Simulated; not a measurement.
Changing the trap density D_0: MOS capacitor with interface traps: C-V stretch-out, conductance peak and subthreshold swing. Computed by a small Python program. Command: `OMP_NUM_THREADS=1 python calculate.py 3003028 3003029 out.jsonl mostraps sweep`. One thread of a shared host (Intel(R) Xeon(R) Processor @ 2.30GHz), about 0.01 s of CPU time with the checks.

Energies at the interface are counted from the valence band. psi > 0 means bending towards depletion, so the surface potential is +psi. Boltzmann statistics, full ionisation, no quantum confinement. Traps are neutral when filled up to E_n, with a sharp (zero-temperature) occupation.

Inputs (values chosen for the exercise, modelled on germanium, with an insulator like Al2O3): gap E_g = 0.653 eV; electron mass m_e = 0.226 m_0; valleys M_c = 4; hole mass m_h = 0.35 m_0; dielectric constant eps_s = 16.1; doping N = 1e+17 cm^-3; insulator constant eps_ox = 8.9; insulator thickness t_ox = 8.2 nm; work-function difference phi_ms = 0.016 V; fixed charge N_f = -1.4e+10 cm^-2; neutrality level E_n = 0.341 eV; capture cross-section sigma = 9e-16 cm^2; band bending towards depletion psi = 0.38 V; temperature T = 200 K.

Substrate: p-type. Trap spectrum: flat.

Constants: m_0 = 9.1093837015e-31 kg; k_B = 1.380649e-23 J/K; h = 6.62607015e-34 J s; k_B = 8.617333262e-05 eV/K; eps_0 = 8.8541878128e-12 F/m; e = 1.602176634e-19 C.

Method:
- N_c = 2 M_c (2 pi m_e k_B T/h^2)^(3/2) and N_v = 2 (2 pi m_h k_B T/h^2)^(3/2), masses in units of m_0.
- n_i = sqrt(N_c N_v) exp(-E_g/2 k_B T); E_F = k_B T ln(N_v/N); phi_B = (k_B T/e) ln(N/n_i); L_D = sqrt(eps_s eps_0 k_B T/(e^2 N)); C_ox = eps_ox eps_0/t_ox.
- With u = psi/k_B T and r = (n_i/N)^2: F = sqrt(exp(-u) + u - 1 + r (exp(u) - u - 1)); Q_s = -sign(u) sqrt(2) eps_s eps_0 (k_B T/e) F/L_D; C_s = (eps_s eps_0/(sqrt(2) L_D)) |1 - exp(-u) + r (exp(u) - 1)|/F; at high frequency, below strong inversion, the terms in r are dropped.
- D(E) = D_0.
- E_F at the interface is E_s = E_F + psi; Q_it = -e int from E_n to E_s of D(E) dE; C_it = e D(E_s) (per volt); V_G = phi_ms + psi - (Q_s + Q_it + e N_f)/C_ox.
- C_LF = [1/C_ox + 1/(C_s + C_it)]^-1; C_HF = [1/C_ox + 1/C_s(HF)]^-1; high-low estimate D = [(1/C_LF - 1/C_ox)^-1 - (1/C_HF - 1/C_ox)^-1]/e; stretch-out |dV_G/d psi| = 1 + (C_s + C_it)/C_ox; swing factor at this bending (the subthreshold swing when psi lies between phi_B and 2 phi_B) S = ln(10) (k_B T/e)(1 + (C_s(HF) + C_it)/C_ox).
- v = sqrt(3 k_B T/m) with the majority mass; surface density n_s = N exp(-psi/k_B T); tau = 1/(sigma v n_s); for a continuum of levels G_p/omega = C_it ln(1 + omega^2 tau^2)/(2 omega tau), which peaks at omega tau = 1.98, the frequency 1.98/(2 pi tau); potential fluctuations are left out.

One run for each value; columns: (1) trap density D_0 (cm^-2 eV^-1); (2) swing factor S (mV/decade); (3) C_LF (microF/cm^2); (4) stretch-out; (5) gate voltage V_G (V); (6) peak of G_p/omega (microF/cm^2):
```
(1)          (2)      (3)     (4)      (5)         (6)
1.00e+10   47.08  0.15094  1.1863  0.53245  6.4467e-04
3.00e+10   47.21  0.15321  1.1897  0.53277  1.9340e-03
7.00e+10   47.47  0.15771  1.1963  0.53341  4.5127e-03
2.00e+11   48.33  0.17201  1.2180  0.53551  1.2893e-02
4.00e+11   49.66  0.19303  1.2514  0.53873  2.5787e-02
1.00e+12   53.63  0.24988  1.3514  0.54839  6.4467e-02
3.00e+12   66.86  0.39061  1.6848  0.58060  1.9340e-01
8.00e+12   99.94  0.57941  2.5184  0.66113  5.1574e-01
2.00e+13  179.33  0.74835  4.5190  0.85440  1.2893e+00
```

What does the table show, and why?

Over the rows, swing factor S (mV/decade) rises from 47.1 to 179 (exponent d ln y / d ln x 0.0026 between the first rows and 0.64 between the last); C_LF (microF/cm^2) rises from 0.151 to 0.748 (exponent d ln y / d ln x 0.014 between the first rows and 0.28 between the last); stretch-out rises from 1.19 to 4.52 (exponent d ln y / d ln x 0.0026 between the first rows and 0.64 between the last). The exponent of peak of G_p/omega stays at 1: the peak measures D directly.

Caution (all rows): near and beyond midgap the traps also exchange with the minority band, so this majority-carrier time constant and peak do not apply.

Extremes, crossings and ranges named in words are read from the listed rows.
